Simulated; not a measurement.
Interdiffusion of a quantum well during annealing: blurred potential and shift of the confined levels. Changing the anneal temperature T. Computed by a small Python program. Command: `OMP_NUM_THREADS=1 python calculate.py 3026438 3026439 out.jsonl qwi sweep`. One thread of a shared host (Intel(R) Xeon(R) Processor @ 2.30GHz), about 0.08 s of CPU time with the checks.

A square well of width w is blurred by Fick diffusion with a constant coefficient; band offsets are linear in composition, masses are uniform, and strain and excitons are ignored.

Inputs (values chosen for the exercise, modelled on InGaAs in InP): well width w = 5.3 nm; electron mass m_e = 0.0411 m_0; hole mass m_h = 0.385 m_0; conduction offset V_c = 0.21 eV; valence offset V_v = 0.37 eV; prefactor D0 = 710 cm^2/s; activation energy E = 3.3 eV; anneal time t = 28 s.

Constants: k_B = 8.617333262e-05 eV/K; hbar^2/(2 m_0) = 3.80998212 eV angstrom^2.

Method:
- D = D0 exp(-E/(k_B T)); L = sqrt(D t); share of well material at the centre erf(w/(4L)); 1 nm = 1e-7 cm.
- Temperatures in kelvin are T(C) + 273.15.
- With L = sqrt(D t) and the share at the centre erf(w/(4L)). After the anneal: V(z) = V {1 - (1/2)[erf((w/2 - z)/(2L)) + erf((w/2 + z)/(2L))]}, energies counted from the original well bottom. Finite differences on 3000 points over |z| < w/2 + 6L + 25 nm; shifts are taken against the same grid with cell-averaged square steps.
- Rise of the bottom = V (1 - share at the centre). Overlap = |<electron|hole>|^2.

One run for each value:
```
anneal temperature T (C)  blue shift of the transition (meV)  diffusion length L (nm)  share at the centre
580                                                    4.425                   0.2525               1.0000
600                                                   11.796                   0.4222               1.0000
620                                                   30.890                   0.6898               0.9934
640                                                   76.332                   1.1032               0.9106
660                                                  150.198                   1.7292               0.7215
680                                                  228.761                   2.6597               0.5189
700                                                  294.107                   4.0192               0.3589
720                                                  342.782                   5.9734               0.2462
```

Over the rows, blue shift of the transition (meV) rises from 4.42 to 343; diffusion length L (nm) rises from 0.252 to 5.97; share at the centre falls from 1.00 to 0.246. The apparent activation energy of the shift is 3.15 eV between the first rows and 0.64 eV between the last, against E = 3.3 eV: only small shifts measure E directly. Left out: 740 (no blur, or the well has dissolved).
